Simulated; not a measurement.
Hydrogen passivation and dissociation of interface defects with a spread of activation energies: one step, computed by a small program.

Active defects P react as P + H2 -> HP + H and HP -> P + H; released atomic hydrogen is removed. All defects start active. Activation energies are normally distributed, independently for the two reactions.

Question. A five-point average. a = k_f0 [H2] exp(-E_f/k_B T), b = k_d0 exp(-E_d/k_B T); the active share of one kind of site is b/(a + b) + (a/(a + b)) exp(-(a + b) t). Gauss-Hermite nodes for a unit normal variable, z = 0, +/-1.355626, +/-2.856970 with weights 0.533333, 0.222076, 0.011257; E_f + s_f z is varied at the mean E_d.

Inputs (values chosen for the exercise, close to those used for dangling bonds at Si/SiO2): mean passivation energy E_f = 1.44 eV; spread s_f = 0.081 eV; prefactor k_f0 = 3.3e-09 cm^3/s; mean dissociation energy E_d = 2.81 eV; prefactor k_d0 = 1.2e+13 1/s; dissolved hydrogen [H2] = 2e+17 cm^-3; anneal temperature T = 810 K; anneal time t = 180 s.

Ambient: hydrogen.

Constants: k_B = 8.617333262e-05 eV/K.

Give: Nodes; active share, five points.

Answer.

Nodes:
```
z            weight  energy (eV)  rate (1/s)  active share
-2.856970  0.011257        1.209   1.994e+01     1.976e-06
-1.355626  0.222076        1.330   3.493e+00     1.128e-05
0.000000   0.533333        1.440   7.243e-01     5.439e-05
1.355626   0.222076        1.550   1.502e-01     2.622e-04
2.856970   0.011257        1.671   2.631e-02     1.020e-02
```

active share, five points = 2.046e-04

Run time: the run behind this took 0.02 s (wall time) on one thread of Intel Xeon at 2.3 GHz. The host was shared, so the time is rough.
